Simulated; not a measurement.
# Schottky barrier with interface states (Cowley-Sze model), image lowering and contact resistance, step by step

A worked calculation. Computed by a small Python program that keeps every step. Command: `OMP_NUM_THREADS=1 python calculate.py 3018038 3018039 out.jsonl pinning walk`. One thread of a shared host (Intel(R) Xeon(R) Processor @ 2.30GHz), about 0.01 s of CPU time with the checks. Intermediate numbers are printed to about 6 digits and carried at full precision; extremes and crossings named in words are read from the listed rows.

An n-type semiconductor under a metal. The barrier lies between the Schottky-Mott limit phi_M - chi and the Bardeen limit E_g - E_n, E_n being the neutrality level of the interface states; the space-charge term of the full Cowley-Sze expression is left out.

Inputs (values chosen for the exercise, with gap, mass and screening modelled on ZnSe):

| quantity | value | unit |
|---|---|---|
| gap E_g | 2.74 | eV |
| electron affinity chi | 4.03 | eV |
| metal work function phi_M | 4.41 | eV |
| neutrality level E_n above the valence band | 1.42 | eV |
| interface-state density D | 1.9e+13 | cm^-2 eV^-1 |
| dipole layer thickness delta | 0.52 | nm |
| dipole layer constant eps_i | 4 | - |
| dielectric constant eps_s | 9.15 | - |
| electron mass m_e | 0.152 | m_0 |
| valleys M_c | 1 | - |
| donor density N | 7e+16 | cm^-3 |
| temperature T | 350 | K |
| reverse bias V_r | 4.5 | V |

Pinning factor from: interface states.

Constants: e = 1.602176634e-19 C; eps_0 = 8.8541878128e-12 F/m; k_B = 8.617333262e-05 eV/K; m_0 = 9.1093837015e-31 kg; k_B = 1.380649e-23 J/K; h = 6.62607015e-34 J s; hbar = 1.054571817e-34 J s.

## Pinning factor and barrier

S = 1/(1 + e^2 D delta/(eps_i eps_0)); for D per eV, e^2 D is the number e x D in SI units, with 1 cm^-2 = 1e4 m^-2. phi_B = S (phi_M - chi) + (1 - S)(E_g - E_n); the hole barrier is E_g - phi_B.

pinning factor S = 0.691109

Schottky-Mott barrier = 0.38 eV

Bardeen barrier = 1.32 eV

barrier phi_B = 0.670357 eV

hole barrier = 2.06964 eV

The contact is partly pinned.

## Depletion layer and image lowering under reverse bias

N_c = 2 M_c (2 pi m_e k_B T/h^2)^(3/2); xi = E_c - E_F solves N = N_c F_1/2(-xi/k_B T) (bisection; full ionisation). F_1/2(eta) = (2/sqrt(pi)) int_0^infinity sqrt(x)/(1 + exp(x - eta)) dx, by the trapezoid rule in t = sqrt(x) with step 0.02 up to t = 12 (for eta < -12 by exp(eta) - exp(2 eta)/2^(3/2)). V_bi = phi_B - xi; W = sqrt(2 eps_s eps_0 (V_bi + V_r - k_B T/e)/(e N)); field at the metal E_m = e N W/(eps_s eps_0); image lowering sqrt(e E_m/(4 pi eps_s eps_0)).

N_c = 1.87395e+18 cm^-3

xi = 0.0987493 eV

built-in voltage V_bi = 0.571608 V

depletion width W = 269.882 nm

field E_m = 373604 V/cm

image lowering = 0.0766781 eV

## Thermionic current

A* = 4 pi e m_e M_c k_B^2/h^3 (a simple valley count); J_s = A* T^2 exp(-phi/k_B T). J_0 uses phi_B; the reverse current uses phi_B less the image lowering, times 1 - exp(-V_r/k_B T).

Richardson constant A* = 18.2663 A cm^-2 K^-2

J_0 = 4.97811e-04 A/cm^2

thermionic reverse current = 0.00632674 A/cm^2

Image lowering raises the reverse current by a factor 12.7.

## Tunnelling scale and contact resistivity

E_00 = (e hbar/2) sqrt(N/(m_e eps_s eps_0)), E_0 = E_00 coth(E_00/k_B T); scaling form of the contact resistivity rho_c = (k_B/(e A* T)) exp(phi_B/E_0), which is the thermionic result when E_00 << k_B T and keeps only the leading exponential of tunnelling when E_00 >> k_B T; image lowering is left out of it.

E_00 = 0.00416528 eV

E_00/k_B T = 0.138103

E_0 = 0.0303522 eV

contact resistivity rho_c = 52.6592 ohm cm^2

With the usual bounds 0.5 and 5 on E_00/k_B T the regime is thermionic emission.

## Choosing the metal

The formulas are those given above.

Against work function:

| phi_M (eV) | Schottky-Mott (eV) | phi_B (eV) | J_0 (A/cm^2) | rho_c (ohm cm^2) |
|---|---|---|---|---|
| 4.03 | 0.00 | 0.40774 | 3.01055e+00 | 9.19923e-03 |
| 4.26 | 0.23 | 0.56669 | 1.54808e-02 | 1.73046e+00 |
| 4.49 | 0.46 | 0.72565 | 7.96052e-05 | 3.25517e+02 |
| 4.72 | 0.69 | 0.88460 | 4.09345e-07 | 6.12329e+04 |
| 4.94 | 0.91 | 1.03665 | 2.64699e-09 | 9.17295e+06 |
| 5.17 | 1.14 | 1.19560 | 1.36113e-11 | 1.72552e+09 |
| 5.40 | 1.37 | 1.35456 | 6.99918e-14 | 3.24587e+11 |
| 5.63 | 1.60 | 1.51351 | 3.59911e-16 | 6.10580e+13 |

A span of 1.60 eV in work function moves the barrier by 1.106 eV (slope S = 0.691) and rho_c by 15.8 decades. The barrier equals its Schottky-Mott value only at phi_M = chi + E_g - E_n = 5.35 eV, where the interface states are neutral.

## Doping the contact

Regimes: thermionic below E_00/k_B T = 0.5, field emission above 5.

Against doping:

| N (cm^-3) | 1e10/sqrt(N) | E_00/k_B T | rho_c (ohm cm^2) | regime |
|---|---|---|---|---|
| 1.00e+16 | 1.00000e+02 | 5.21980e-02 | 5.93772e+01 | thermionic emission |
| 1.00e+17 | 3.16228e+01 | 1.65065e-01 | 4.96198e+01 | thermionic emission |
| 1.00e+18 | 1.00000e+01 | 5.21980e-01 | 9.81207e+00 | thermionic-field emission |
| 3.00e+18 | 5.77350e+00 | 9.04096e-01 | 6.28856e-01 | thermionic-field emission |
| 1.00e+19 | 3.16228e+00 | 1.65065e+00 | 3.64743e-03 | thermionic-field emission |
| 3.00e+19 | 1.82574e+00 | 2.85900e+00 | 3.04642e-05 | thermionic-field emission |
| 1.00e+20 | 1.00000e+00 | 5.21980e+00 | 9.52349e-07 | field emission |
| 3.00e+20 | 5.77350e-01 | 9.04096e+00 | 1.57514e-07 | field emission |
| 1.00e+21 | 3.16228e-01 | 1.65065e+01 | 5.18129e-08 | field emission |

Over the thermionic rows rho_c changes by a factor 1.2 only, and then it falls fast, by 9.1 decades in all; in field emission ln rho_c is linear in 1/sqrt(N). It passes below 1e-7 ohm cm^2 at N = 1e21 cm^-3 of those listed.

Checks made by the program: charge in the layer against the field (relative difference below 1e-10).
